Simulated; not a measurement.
Scattering rates of a carrier in a spherical band by Fermi's golden rule. Changing the effective mass m. Computed by a small Python program. Command: `OMP_NUM_THREADS=1 python calculate.py 3019754 3019755 out.jsonl scatter sweep`. One thread of a shared host (Intel(R) Xeon(R) Processor @ 2.30GHz), about 0.02 s of CPU time with the checks.

For isotropic or elastic processes the rate listed is the momentum relaxation rate; for polar optical scattering the out-scattering rate W and the momentum rate W (1 - (k'/k) <cos>) differ. Transfer to upper valleys is left out, so total rates above their minima (about 0.3 eV in GaAs) are too low.

Inputs (values chosen for the exercise, modelled on AlN):
```
quantity                               value    unit
non-parabolicity alpha                   0.1    1/eV
static permittivity eps_s                8.5       -
high-frequency permittivity eps_inf      4.6       -
density rho                             3260  kg/m^3
sound velocity v_l                     11400     m/s
acoustic deformation potential D_A       9.2      eV
optical phonon energy hbar w             112     meV
piezoelectric coupling K               0.094       -
ionised impurity density N_I         1.8e+17  1/cm^3
temperature T                            300       K
carrier energy E                          49     meV
neutral impurity density N_n         3.6e+16  1/cm^3
```

Crystal: polar. Band: Kane. Impurity formula: Brooks-Herring. Further scattering: neutral impurities.

Constants: k_B = 8.617333262e-05 eV/K; eps_0 = 8.8541878128e-12 F/m; k_B = 1.380649e-23 J/K; e = 1.602176634e-19 C; hbar = 1.054571817e-34 J s; m_0 = 9.1093837015e-31 kg; hbar = 6.582119569e-16 eV s.

Method:
- Phonon occupation N_q = 1/(exp(hbar w/(k_B T)) - 1).
- Debye screening by free carriers of density N_I: L_s = sqrt(eps_s eps_0 k_B T/(e^2 N_I)).
- Kane band: hbar^2 k^2/(2 m) = E (1 + alpha E), speed v = hbar k/(m (1 + 2 alpha E)), states per spin, volume and energy g(E) = m k (1 + 2 alpha E)/(2 pi^2 hbar^2); overlap factors are set to 1. Masses are multiplied by m_0 and all formulas are in SI units.
- Acoustic deformation potential (elastic, equipartition, absorption and emission together): 1/tau = 2 pi k_B T D_A^2 g(E)/(hbar rho v_l^2).
- Singly charged impurities, momentum relaxation: 1/tau = N_I e^4 m (1 + 2 alpha E) Phi/(8 pi (eps_s eps_0)^2 hbar^3 k^3), with alpha = 0 for a parabolic band.
- Brooks-Herring: Phi = ln(1 + b) - b/(1 + b), b = 4 k^2 L_s^2.
- Polar optical, unscreened: W = e^2 w (1/eps_inf - 1/eps_s) m (1 + 2 alpha E') ln|(k + k')/(k - k')| / (4 pi eps_0 hbar^2 k), times N_q for absorption (E' = E + hbar w) and N_q + 1 for emission (E' = E - hbar w > 0), with alpha = 0 for a parabolic band; mean cosine of the angle <cos> = (k^2 + k'^2)/(2 k k') - 1/ln|(k + k')/(k - k')|.
- Momentum rate of a polar process: W (1 - (k'/k) <cos>).
- Piezoelectric (elastic, unscreened, momentum relaxation): 1/tau = e^2 K^2 k_B T m (1 + 2 alpha E)/(2 pi eps_s eps_0 hbar^3 k), with alpha = 0 for a parabolic band.
- Neutral impurities (Erginsoy): 1/tau = 20 N_n a_B hbar/m, a_B = 4 pi eps_s eps_0 hbar^2/(m e^2).
- Rates add: 1/tau_m is the sum, and the mean free path is v tau_m.

One run for each value; columns: (1) effective mass m (m_0); (2) acoustic rate (1/s); (3) ionised-impurity rate (1/s); (4) momentum relaxation time tau_m (fs); (5) mean free path (nm):
```
(1)          (2)         (3)     (4)     (5)
0.11  2.1994e+11  3.6185e+12  126.67  49.777
0.16  3.8583e+11  3.3994e+12  156.14  50.874
0.21  5.8016e+11  3.2231e+12  167.32  47.588
0.29  9.4149e+11  3.0032e+12  168.20  40.708
0.40  1.5251e+12  2.7795e+12  157.11  32.376
0.55  2.4590e+12  2.5590e+12  137.30  24.130
0.75  3.9157e+12  2.3493e+12  113.22  17.040
1.00  6.0286e+12  2.1617e+12   89.97  11.726
```

Over the rows, acoustic rate (1/s) rises from 2.20e11 to 6.03e12 (exponent d ln y / d ln x about 1.5 throughout); ionised-impurity rate (1/s) falls from 3.62e12 to 2.16e12 (exponent d ln y / d ln x -0.17 between the first rows and -0.29 between the last); momentum relaxation time tau_m (fs) goes from 127 through a maximum among these rows, 168 at 0.290, to 90.0. The exponent of acoustic rate stays at 1.5: g(E) scales as m^(3/2).

Caution (all rows): Erginsoy's formula holds for k a_B below about 0.5 and for dopants that stay neutral, which means low temperature; elsewhere it is only a rough constant rate. Caution (rows 0.290, 0.400, 0.550, 0.750, 1.00): k times the effective Bohr radius is below 1, so the Born approximation behind the Brooks-Herring rate is rough.

Extremes, crossings and ranges named in words are read from the listed rows.
